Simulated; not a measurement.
# Interface traps by the conductance method, a continuum of levels: sensitivity to the trap density

MOS capacitor on an n-type substrate; psi is the band bending, negative in depletion; only majority carriers are counted. The traps exchange electrons with the conduction band; their admittance lies in parallel with Cd, and that pair in series with Cox and Rs. w = 2 pi f.

At the peak frequency, f = 3.8274e5 Hz. Cox = 3.9 eps0/EOT, LD = sqrt(eps0 eps_r Vt/(q Nd)), u = psi/Vt, Cd = (eps0 eps_r/(sqrt(2) LD)) |exp(u) - 1|/sqrt(exp(u) - u - 1); ns = Nd exp(u); tau = 1/(sn vth ns), Cit = q Dit (Dit per eV). With x = w tau: Gp/w = Cit ln(1 + x^2)/(2 x), Cp = Cd + Cit arctan(x)/x. Z = Rs + 1/(i w Cox) + 1/(Gp + i w Cp); the bridge reads 1/Z = Gm + i w Cm. Ignoring Rs: Gp/w = w Cox^2 Gm/[Gm^2 + w^2 (Cox - Cm)^2].

Values chosen for this exercise; band and dielectric values close to those of silicon:

| symbol | value | unit | meaning |
|---|---|---|---|
| T | 300 | K | temperature |
| eps_r | 11.6 |  | relative permittivity |
| Nd | 3.1e17 | cm^-3 | donor density |
| EOT | 30 | nm | equivalent oxide thickness |
| ps | -0.11 | V | band bending psi |
| sn | 1.2e-17 | cm^2 | capture cross-section for electrons |
| vth | 2.3e7 | cm/s | thermal velocity |
| Rs | 0 | ohm cm^2 | series resistance times area |

Constants: q = 1.602176634e-19 C, kB = 1.380649e-23 J/K, Vt = kB T/q, eps0 = 8.8541878128e-14 F/cm where lengths are in cm. Results are converted to the units shown.

Sensitivity to the trap density:
```
Dit (cm^-2 eV^-1)	Cit/Cox	Gp/w (nF/cm^2)	Cm (nF/cm^2)	Gm/w (nF/cm^2)
2.4e10	0.03341	1.547	94.99	0.04723
6.2e10	0.08630	3.997	95.10	0.1208
1.6e11	0.2227	10.31	95.36	0.3035
4.1e11	0.5707	26.43	96.02	0.7276
1.1e12	1.531	70.91	97.71	1.634
2.8e12	3.897	180.5	101.0	2.799
7.1e12	9.883	457.7	106.0	3.235
1.8e13	25.05	1160	110.5	2.377
```

What does the comparison show?

Gp/w is proportional to Dit, while the reading Gm/w goes from 0.0472 through a maximum of 3.24 (at Dit = 7.1e12 among the rows listed) to 2.38 nF/cm^2, as Dit^(0.99) between the first two rows and Dit^(-0.33) between the last two. Once Cit exceeds Cox the oxide limits the signal, and the extraction rests on the small difference Cox - Cm.

Computed by a small program: `OMP_NUM_THREADS=1 python calculate.py 2030140 2030141 out.jsonl`, one thread of a shared Intel Xeon 2.30GHz, about 0.01 s for the whole run.
